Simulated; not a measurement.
# p-channel MOS with a buried SiGe layer: buried and surface channels, step by step

A small program, `OMP_NUM_THREADS=1 python calculate.py 2042192 2042193 out.jsonl`; Intel Xeon 2.30GHz, shared host, one thread, about 0.02 s. Printed values are rounded.

Gate, insulator, undoped silicon cap (tc), undoped SiGe layer (tw), n-type body with full ionisation. One permittivity for all semiconductor layers. u is the upward band bending at the top of the SiGe layer, where the buried holes p2 sit as a sheet; the surface holes p1 sit at the insulator. Each sheet is one two-dimensional band: p = D Vt ln(1 + exp(eta)), D = m m0 q/(pi hbar^2). E0 = Eg - Vt ln(Nc/Nd) is the height of the Fermi level above the valence edge in the neutral body. Cox = eps0 eox/tox.

Parameters, values chosen for the exercise; band and dielectric values close to those of silicon:
```
symbol   value        unit                                                                 meaning
T          200           K                                                             temperature
Eg        1.13          eV                                                                band gap
eps_r     11.6                                                               relative permittivity
Nc      1.5e19       cm^-3                                  conduction-band density of states at T
eox        3.9              relative permittivity of the gate insulator (close to silicon dioxide)
tox        1.5          nm                                                     insulator thickness
Nd      4.2e17       cm^-3                             donor density of the body below the channel
Vfb       0.21           V                                                       flat-band voltage
x         0.16                                              germanium fraction of the buried layer
kv        0.74          eV                                       valence-band offset per unit of x
tc         5.7          nm                                                   silicon cap thickness
tw         8.7          nm                                             thickness of the SiGe layer
m1        0.46          m0                          density-of-states mass of holes at the surface
m2        0.32          m0                             density-of-states mass of holes in the SiGe
u1          87  cm^2/(V s)                                            hole mobility at the surface
u2         350  cm^2/(V s)                                               hole mobility in the SiGe
Eq        0.05          eV                       quantisation energy, taken equal in both channels
Vg          -2           V                                                            gate voltage
```

Constants: q = 1.602176634e-19 C, kB = 1.380649e-23 J/K, hbar = 1.054571817e-34 J s, m0 = 9.1093837015e-31 kg, Vt = kB T/q, eps0 = 8.8541878128e-14 F/cm where lengths are in cm. Results are converted to the units shown.

Range of the model: Fixed quantisation energies and sheet charges are rough: real levels rise with the field, and thin caps let the two channels merge.

## Starting value

u = 1.03 V.

u at the start = 1.03 V

## Iteration 1: new u

Depletion below the SiGe: u - Vt = q Nd W^2/(2 eps0 eps_r) + q Nd W tw/(eps0 eps_r); N_dep = Nd W; eta2 = (u + kv x - Eq - E0)/Vt; us = u + q (N_dep + p2) tc/(eps0 eps_r); eta1 = (us - Eq - E0)/Vt; Vg = Vfb - us - q (N_dep + p1 + p2)/Cox. Newton step u(new) = u - (Vg(u) - Vg)/s, s = dVg/du by central differences over 1e-6 V.

W = 47.5788 nm
N_dep = 1.99831e12 cm^-2
p2 = 4.38521e12 cm^-2
us = 1.59760 V
p1 = 9.20850e13 cm^-2
Vg(u) = -8.24067 V
s = -169.200
u after iteration 1 = 0.993117 V

## Iteration 2: new u

As before.

W = 46.5695 nm
N_dep = 1.95592e12 cm^-2
p2 = 1.18371e12 cm^-2
us = 1.27228 V
p1 = 2.95738e13 cm^-2
Vg(u) = -3.33903 V
s = -88.3043
u after iteration 2 = 0.977953 V

## Course of the iteration

Stop when the step is below 1e-10 V, or after 40 iterations.

Course of the iteration:
```
iteration  u before the step (V)   step (V)
1                           1.03    -0.0369
2                       0.993117    -0.0152
3                       0.977953   -4.87e-3
4                       0.973078   -4.57e-4
5                       0.972621   -3.73e-6
6                       0.972618  -2.47e-10
7                       0.972618    < 1e-14
```

Converged in 7 iterations.

## Hole sheets and mean mobility

converged u = 0.972618 V

Depletion below the SiGe: u - Vt = q Nd W^2/(2 eps0 eps_r) + q Nd W tw/(eps0 eps_r); N_dep = Nd W; eta2 = (u + kv x - Eq - E0)/Vt; us = u + q (N_dep + p2) tc/(eps0 eps_r); eta1 = (us - Eq - E0)/Vt; Vg = Vfb - us - q (N_dep + p1 + p2)/Cox. Share p2/(p1 + p2); mean mobility (u1 p1 + u2 p2)/(p1 + p2); field in the cap q (N_dep + p2)/(eps0 eps_r).

p2 = 4.28562e11 cm^-2
p1 = 1.24029e13 cm^-2
share in the SiGe = 3.33992 %
mean mobility = 95.7840 cm^2/(V s)
field in the cap = 0.368233 MV/cm
drop across the cap = 0.209893 V

The drop across the cap is 1.77 of the offset kv x = 0.118 eV, so the surface is the deeper well for holes.
